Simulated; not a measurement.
p-channel MOS with a buried SiGe layer: buried and surface channels: two steps of the calculation.

Gate, insulator, undoped silicon cap (tc), undoped SiGe layer (tw), n-type body with full ionisation. One permittivity for all semiconductor layers. u is the upward band bending at the top of the SiGe layer, where the buried holes p2 sit as a sheet; the surface holes p1 sit at the insulator. Each sheet is one two-dimensional band: p = D Vt ln(1 + exp(eta)), D = m m0 q/(pi hbar^2). E0 = Eg - Vt ln(Nc/Nd) is the height of the Fermi level above the valence edge in the neutral body. Cox = eps0 eox/tox.

Parameters, values chosen for the exercise; band and dielectric values close to those of silicon:

| symbol | value | unit | meaning |
|---|---|---|---|
| T | 300 | K | temperature |
| Eg | 1.12 | eV | band gap |
| eps_r | 11.9 |  | relative permittivity |
| Nc | 2.85e19 | cm^-3 | conduction-band density of states at T |
| eox | 22.2 |  | relative permittivity of the gate insulator (close to hafnium oxide) |
| tox | 3.9 | nm | insulator thickness |
| Nd | 3e17 | cm^-3 | donor density of the body below the channel |
| Vfb | 0.25 | V | flat-band voltage |
| x | 0.19 |  | germanium fraction of the buried layer |
| kv | 0.73 | eV | valence-band offset per unit of x |
| tc | 3.4 | nm | silicon cap thickness |
| tw | 7.4 | nm | thickness of the SiGe layer |
| m1 | 0.46 | m0 | density-of-states mass of holes at the surface |
| m2 | 0.29 | m0 | density-of-states mass of holes in the SiGe |
| u1 | 53 | cm^2/(V s) | hole mobility at the surface |
| u2 | 140 | cm^2/(V s) | hole mobility in the SiGe |
| Eq | 0.05 | eV | quantisation energy, taken equal in both channels |
| Vg | -1.1 | V | gate voltage |

Constants: q = 1.602176634e-19 C, kB = 1.380649e-23 J/K, hbar = 1.054571817e-34 J s, m0 = 9.1093837015e-31 kg, Vt = kB T/q, eps0 = 8.8541878128e-14 F/cm where lengths are in cm. Results are converted to the units shown.

Problem 1. New u. Depletion below the SiGe: u - Vt = q Nd W^2/(2 eps0 eps_r) + q Nd W tw/(eps0 eps_r); N_dep = Nd W; eta2 = (u + kv x - Eq - E0)/Vt; us = u + q (N_dep + p2) tc/(eps0 eps_r); eta1 = (us - Eq - E0)/Vt; Vg = Vfb - us - q (N_dep + p1 + p2)/Cox. Newton step u(new) = u - (Vg(u) - Vg)/s, s = dVg/du by central differences over 1e-6 V.

u after iteration 1 = 0.91577277 V

Wanted: W; N_dep; p2; us; p1; Vg(u); s; u after iteration 2.

Solution 1.

W = 55.500 nm
N_dep = 1.6650e12 cm^-2
p2 = 2.3068e12 cm^-2
us = 1.1211 V
p1 = 1.3564e13 cm^-2
Vg(u) = -1.4286 V
s = -31.020
u after iteration 2 = 0.90518 V

Problem 2. Hole sheets and mean mobility. Share p2/(p1 + p2); mean mobility (u1 p1 + u2 p2)/(p1 + p2); field in the cap q (N_dep + p2)/(eps0 eps_r).

converged u = 0.90298262 V

Give: p2; p1; share in the SiGe; mean mobility; field in the cap; drop across the cap.

Solution 2.

p2 = 1.5945e12 cm^-2
p1 = 5.5366e12 cm^-2
share in the SiGe = 22.360 %
mean mobility = 72.453 cm^2/(V s)
field in the cap = 0.49360 MV/cm
drop across the cap = 0.16783 V

The drop across the cap is 1.21 of the offset kv x = 0.139 eV, so the surface is the deeper well for holes.

Range of the model: Fixed quantisation energies and sheet charges are rough: real levels rise with the field, and thin caps let the two channels merge.

Computed by a small program: `OMP_NUM_THREADS=1 python calculate.py 2042197 2042198 out.jsonl`, one thread of a shared Intel Xeon 2.30GHz, about 0.02 s for the whole run.
